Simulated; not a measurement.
Interface traps by the conductance method, a continuum of levels: two steps of the calculation.

MOS capacitor on an n-type substrate; psi is the band bending, negative in depletion; only majority carriers are counted. The traps exchange electrons with the conduction band; their admittance lies in parallel with Cd, and that pair in series with Cox and Rs. w = 2 pi f.

Parameters, values chosen for the exercise:
```
symbol  value      unit                       meaning
Rs          0  ohm cm^2  series resistance times area
f        8200        Hz              signal frequency
```

Problem 1. Parallel conductance and capacitance. With x = w tau: Gp/w = Cit ln(1 + x^2)/(2 x), Cp = Cd + Cit arctan(x)/x.

Cd = 154.97772 nF/cm^2
tau = 6.7918310e-5 s
Cit = 4.3258769 nF/cm^2

Find: x; Gp/w; Cp.

Solution 1.

x = 3.4993
Gp/w = 1.5970 nF/cm^2
Cp = 156.58 nF/cm^2

The peak of Gp/w lies at x = 1.98 with the height 0.402 Cit; this frequency gives 0.369 Cit.

Problem 2. What the bridge reads. Z = Rs + 1/(i w Cox) + 1/(Gp + i w Cp); the bridge reads 1/Z = Gm + i w Cm.

Cox = 2031.2549 nF/cm^2
Gp/w = 1.5969565 nF/cm^2
Cp = 156.57546 nF/cm^2

Find: Cm; Gm/w.

Solution 2.

Cm = 145.37 nF/cm^2
Gm/w = 1.3766 nF/cm^2

Numbers from a small program (`OMP_NUM_THREADS=1 python calculate.py 2030147 2030148 out.jsonl`; about 0.01 s on one thread of a shared Intel Xeon 2.30GHz).
